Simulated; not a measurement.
From one set of inputs to another, one input at a time: photoconductance decay in a wafer: bulk and surface recombination modes, and iron detection by pair splitting. Computed by a small Python program. Command: `OMP_NUM_THREADS=1 python calculate.py 3113153 3113154 out.jsonl pcd ladder`. One thread of a shared host (Intel(R) Xeon(R) Processor @ 2.30GHz), about 0.03 s of CPU time with the checks.

Both faces of the wafer have the same S; injection is low and all coefficients are constant. x runs from -W/2 to W/2.

The inputs printed are set A. Inputs not listed in the table keep their values of set A, so the rows need not describe a real material.

Inputs (values chosen for the exercise, modelled on p-type silicon): thickness W = 150 micrometre; diffusivity D = 30.9 cm^2/s; bulk lifetime tau_b without iron = 1000 microsecond; surface recombination velocity S = 73 cm/s; iron density [Fe] = 2e+11 1/cm^3; electron cross section of Fe_i = 1.2e-14 cm^2; effective electron cross section of FeB = 4.3e-16 cm^2; thermal velocity v_th = 1.1e+07 cm/s.

Method:
- Even modes cos(a x) obey b tan b = S W/(2 D) with b = a W/2, odd modes sin(a x) obey -b cot b = S W/(2 D); each decays at the rate 1/tau_b + D a^2.
- tau_eff is the decay time of the first mode. The surface time is 1/(D a^2) of that mode; shortcuts for it are W/(2 S), W^2/(pi^2 D) and their sum, whose error is sum/surface time - 1.
- Low-injection rates add: 1/tau = 1/tau_eff + v_th sigma [Fe], with sigma of FeB before and of Fe_i after the pairs are split; [Fe] = C (1/tau_after - 1/tau_before), C = 1/(v_th (sigma_i - sigma_FeB)); a 1 % change needs about [Fe] = 0.01 C/tau_eff. The value for FeB is an effective one that includes re-emission from its level.

Each row keeps all changes above it:
```
input moved                                        from       to  surface time (microsecond)  lifetime after splitting (microsecond)  drop of the lifetime (%)
set A                                                 -        -                       103.3                                  26.972                    68.653
thickness W (micrometre)                            150      300                       207.9                                  31.047                    79.026
surface recombination velocity S (cm/s)              73        9                      1669.1                                  35.715                    90.910
effective electron cross section of FeB (cm^2)  4.3e-16  3.4e-16                      1669.1                                  35.715                    91.617
bulk lifetime tau_b without iron (microsecond)     1000       42                      1669.1                                  19.682                    50.487
iron density [Fe] (1/cm^3)                        2e+11  2.7e+11                      1669.1                                  16.653                    57.670
diffusivity D (cm^2/s)                             30.9     23.4                      1669.9                                  16.653                    57.671
```

Surface time goes from 103 to 1670, a factor 16.2 in all. The largest single move comes from surface recombination velocity S (a factor 8.03). Lifetime after splitting goes from 27.0 to 16.7, a factor 0.617 in all. The largest single move comes from bulk lifetime tau_b without iron (a factor 0.551), and thickness W works against it (a factor 1.15). Drop of the lifetime goes from 68.7 to 57.7, a factor 0.840 in all. The largest single move comes from bulk lifetime tau_b without iron (a factor 0.551), and thickness W works against it (a factor 1.15). The single moves hold for this order of the switches; the total does not depend on the order.

Extremes, crossings and ranges named in words are read from the listed rows.
